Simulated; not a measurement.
# From rate with self-heating back to boule length

Model: sublimation growth of silicon carbide: vapour species, transport through an inert gas, growth rate and heat balance. Computed by a small Python program. Command: `OMP_NUM_THREADS=1 python calculate.py 3120745 3120746 out.jsonl pvt inv`. One thread of a shared host (Intel(R) Xeon(R) Processor @ 2.30GHz), about 0.01 s of CPU time with the checks.

One-dimensional transport from source to seed; both surfaces are in equilibrium with SiC and carbon. Silicon is in excess in the vapour, so the carbon flux sets the growth. Molar volume of SiC 12.47 cm^3/mol; masses 28.09, 68.18 and 52.11 g/mol for Si, Si2C and SiC2.

Inputs (values chosen for the exercise, of the order of those over SiC in contact with graphite):

| quantity | value | unit |
|---|---|---|
| A(Si) | 12.83 | - |
| B(Si) | 27520 | K |
| A(Si2C) | 14.87 | - |
| B(Si2C) | 34230 | K |
| A(SiC2) | 15.06 | - |
| B(SiC2) | 34010 | K |
| seed temperature T | 2540 | K |
| source less seed temperature | 120 | K |
| gap L | 2.6 | cm |
| inert gas pressure p | 950 | Pa |
| diffusivity at 273 K and 1e5 Pa | 0.12 | cm^2/s |
| temperature exponent of D | 1.78 | - |
| sticking coefficient alpha | 0.08 | - |
| thermal conductivity of the crystal | 0.27 | W/(cm K) |
| heat released per mole of SiC | 607 | kJ/mol |

Constants: k_B = 1.380649e-23 J/K; u = 1.6605390666e-27 kg; N_A = 6.02214076e+23 1/mol.

Method:
- log10(p_i/Pa) = A_i - B_i/T.
- D = D0 (T_m/273)^n (1e5/p) at the mean temperature T_m. Flux of species i: J_i = (p_source - p_seed)/(R_d + R_i), R_d = k_B T_m L/D, R_i = 2 sqrt(2 pi m_i k_B T_m)/alpha for the two surfaces. Growth rate = (J_Si2C + 2 J_SiC2) V_m/N_A.
- Excess silicon = (J_Si + 2 J_Si2C + J_SiC2)/(J_Si2C + 2 J_SiC2) - 1.
- The heat of growth q = rate x heat/V_m must flow back through the boule and raises its face by q h/k. With the back of the boule held at T, the face sits at T + x where x = q(T + x, dT - x) h/k; other heat flows are left out.

Question. A run gave the result below. Find the boule length, known to lie between 0.93 and 2.4 cm.

rate with self-heating = 1.497163 mm/h

Answer.

Each step takes the trial c = (a f_b - b f_a)/(f_b - f_a), f being the result less the target and a, b, c the logarithms of the listed values; c replaces end b, the old b replaces a if the sign of f changed, and otherwise f_a is halved.

Scan of the range:

| boule length (cm) | rate with self-heating (mm/h) |
|---|---|
| 0.93 | 1.52730 |
| 1.09 | 1.51934 |
| 1.28 | 1.50984 |
| 1.49 | 1.49932 |
| 1.75 | 1.48626 |
| 2.05 | 1.47114 |
| 2.40 | 1.45348 |

False position (Illinois rule, in the logarithm of the input) inside the bracket:

| step | end a | end b | trial | rate with self-heating (mm/h) |
|---|---|---|---|---|
| 1 | 1.49000 | 1.75000 | 1.53012 | 1.49731 |
| 2 | 1.75000 | 1.53012 | 1.53282 | 1.49717 |
| 3 | 1.75000 | 1.53282 | 1.53317 | 1.49715 |
| 4 | 1.53282 | 1.53317 | 1.53301 | 1.49716 |

Rate with self-heating falls at every point of a 13-point scan of the range (every second point is shown), so one value fits; it is bracketed by 1.49 and 1.75. Answer: boule length = 1.533 cm.
